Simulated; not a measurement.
# From one set of inputs to another, one input at a time

Model: silicon, its oxide and volatile SiO: active and passive oxidation, oxide removal in vacuum and hydrogen. Computed by a small Python program. Command: `OMP_NUM_THREADS=1 python calculate.py 3015062 3015063 out.jsonl sioeq ladder`. One thread of a shared host (Intel(R) Xeon(R) Processor @ 2.30GHz), about 0.01 s of CPU time with the checks.

Ideal gases, pure solids, standard pressure 1e5 Pa; N_Si = 49.9 atoms/nm^3, N_ox = 22.1 SiO2/nm^3, masses SiO 44.085 u and O2 31.998 u.

The inputs printed are set A. Inputs not listed in the table keep their values of set A, so the rows need not describe a real material.

Inputs (values chosen for the exercise, modelled on the Si-O-H system):
```
quantity,value,unit
dH of Si + SiO2 -> 2 SiO(g),694,kJ/mol
dS of Si + SiO2 -> 2 SiO(g),333,J/(mol K)
temperature T,1320,K
total pressure p,1000,Pa
oxidant fraction y,0.015,ppm
gas diffusivity of the oxidant at 273 K and 1e5 Pa,0.23,cm^2/s
diffusivity ratio D(SiO)/D(oxidant),0.78,-
boundary layer delta,0.29,cm
oxide thickness d,1.8,nm
evaporation coefficient alpha of SiO,0.022,-
```

Ambient: O2 in an inert gas.

Constants: R = 8.314462618 J/(mol K); u = 1.6605390666e-27 kg; k_B = 1.380649e-23 J/K.

Method:
- At the Si/SiO2 contact p_eq(SiO) = 1e5 Pa x exp[-(dH - T dS)/(2 R T)]. Free evaporation: flux = alpha p_eq/sqrt(2 pi M k_B T); two SiO remove one SiO2, so the oxide thins at flux/(2 N_ox).
- Wagner's model: across one boundary layer the oxidant flows in and SiO out, 2 Si + O2 -> 2 SiO, so p_SiO(surface) = 2 p_ox/ratio of diffusivities. Oxide forms when this reaches p_eq: p_c = (1/2) [D(SiO)/D(ox)] p_eq. D = D0 (T/273)^1.75 (1e5/p); etch rate when active = 2 D p_ox/(delta k_B T N_Si). The oxidant pressure at the surface is taken as zero.
- p_ox = y p.

Each row keeps all changes above it:
```
input moved,from,to,p_eq(SiO) (Pa),critical pressure p_c (Pa),time to remove the oxide in vacuum (s)
set A,-,-,0.9242,0.3605,0.36
boundary layer delta (cm),0.29,0.86,0.9242,0.3605,0.36
temperature T (K),1320,1160,0.0118,0.0046,26.31
gas diffusivity of the oxidant at 273 K and 1e5 Pa (cm^2/s),0.23,0.24,0.0118,0.0046,26.31
dH of Si + SiO2 -> 2 SiO(g) (kJ/mol),694,681.9,0.0221,0.0086,14.05
oxidant fraction y (ppm),0.015,43,0.0221,0.0086,14.05
oxide thickness d (nm),1.8,2.7,0.0221,0.0086,21.07
diffusivity ratio D(SiO)/D(oxidant),0.78,0.75,0.0221,0.0083,21.07
```

Where does the difference come from?

p_eq(SiO) goes from 0.924 to 0.0221, a factor 0.0239 in all. The largest single move comes from temperature T (a factor 0.0128), and dH of Si + SiO2 -> 2 SiO(g) works against it (a factor 1.87). Critical pressure p_c goes from 0.360 to 0.00829, a factor 0.0230 in all. The largest single move comes from temperature T (a factor 0.0128), and dH of Si + SiO2 -> 2 SiO(g) works against it (a factor 1.87). Time to remove the oxide in vacuum goes from 0.358 to 21.1, a factor 58.8 in all. The largest single move comes from temperature T (a factor 73.4), and dH of Si + SiO2 -> 2 SiO(g) works against it (a factor 0.534). The single moves hold for this order of the switches; the total does not depend on the order.

Caution (all rows): real oxides go by voids that nucleate and spread, which takes longer than uniform thinning.

Extremes, crossings and ranges named in words are read from the listed rows.
